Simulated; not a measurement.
Liquidus of a compound AB in a simple-solution melt, liquid-phase epitaxy and vapour pressures. Changing the saturation temperature T. Computed by a small Python program. Command: `OMP_NUM_THREADS=1 python calculate.py 3002360 3002361 out.jsonl liq35 sweep`. One thread of a shared host (Intel(R) Xeon(R) Processor @ 2.30GHz), about 0.03 s of CPU time with the checks.

x is the atom fraction of B in the melt. The melt is a simple solution: R T ln gamma_B = W (1 - x)^2, R T ln gamma_A = W x^2, W = a + b T. The solid AB is stoichiometric.

Inputs (values chosen for the exercise, modelled on GaP for the melt):
```
quantity,value,unit
melting point T_F,1740,K
entropy of fusion S_F,69.9,J/(mol K)
interaction a,11.8,kJ/mol
interaction slope b,-20.8,J/(mol K)
step dT,2.7,K
cooling rate c,0.26,K/min
growth time t,6.1,min
diffusivity in the melt D,6.4e-05,cm^2/s
molar volume of the melt V_L,12.6,cm^3/mol
lattice constant a0,5.451,angstrom
melt depth w,5.5,mm
heat of evaporation of A,245,kJ/mol
entropy of evaporation of A,109,J/(mol K)
heat of evaporation of B as (1/2) B2,86.2,kJ/mol
entropy of evaporation of B as (1/2) B2,71.6,J/(mol K)
```

Growth programme: step cooling.

Constants: R = 8.314462618 J/(mol K); N_A = 6.02214076e+23 1/mol; k_B = 8.617333262e-05 eV/K.

Method:
- Liquidus (Vieland): f(x) = R T ln[4 x (1 - x)] + 2 W (1/2 - x)^2 + S_F (T_F - T) = 0.
- Newton steps with f' = (1 - 2x)[R T/(x (1 - x)) - 2 W], from the dilute estimate x = (1/4) exp[-(S_F (T_F - T) + W/2)/(R T)]; stop below 1e-13; f under 1e-6 shown as 0.
- dx/dT = -(df/dT)/f', df/dT = R ln[4 x (1 - x)] + 2 b (1/2 - x)^2 - S_F, f' = (1 - 2x)[R T/(x (1 - x)) - 2 W]. Concentrations: C_L = x N_A/V_L in the melt, C_S = 4/a0^3 in the solid; m = dT/dC_L.
- Semi-infinite melt (Hsieh): step d = 2 dT sqrt(D t/pi)/(C_S m); ramp d = (4/3) c sqrt(D/pi) t^(3/2)/(C_S m); supercooling is their sum. A melt of depth w can give at most w (undercooling)/(C_S m).
- Over the A-rich liquidus: p_A = gamma_A (1 - x) exp(S_A/R - H_A/(R T)), p_B2 = [gamma_B x exp(S_B/R - H_B/(R T))]^2, in bar. Free evaporation is congruent while the A flux over this liquidus is at least the B flux; with A and B2 taken as equal in mass for the estimate, T_c solves p_A = 2 p_B2.

One run for each value:
```
saturation temperature T (K),solubility x,thickness d (micrometre),apparent heat of solution k_B T^2 d ln x/dT (eV),log10 p_A,log10 p_B2
957,4.282e-04,0.06,1.321,-7.679,-9.551
1040,1.536e-03,0.20,1.319,-6.612,-7.790
1120,4.386e-03,0.48,1.312,-5.735,-6.339
1200,1.081e-02,1.02,1.297,-4.976,-5.078
1290,2.567e-02,2.04,1.263,-4.239,-3.838
1370,4.926e-02,3.34,1.215,-3.671,-2.859
1450,8.582e-02,4.96,1.160,-3.176,-1.969
1540,1.460e-01,7.20,1.117,-2.700,-1.040
1620,2.217e-01,10.14,1.146,-2.350,-0.243
```

Over the rows, solubility x rises from 4.28e-4 to 0.222 (exponent d ln y / d ln x 15 between the first rows and 8.2 between the last); thickness d (micrometre) rises from 0.0647 to 10.1 (exponent d ln y / d ln x 13 between the first rows and 6.8 between the last); apparent heat of solution k_B T^2 d ln x/dT (eV) goes from 1.32 through a minimum among these rows, 1.12 at 1540, to 1.15. At fixed undercooling the thickness follows dx/dT, so hot melts grow fast and thin layers need cool ones.

Extremes, crossings and ranges named in words are read from the listed rows.
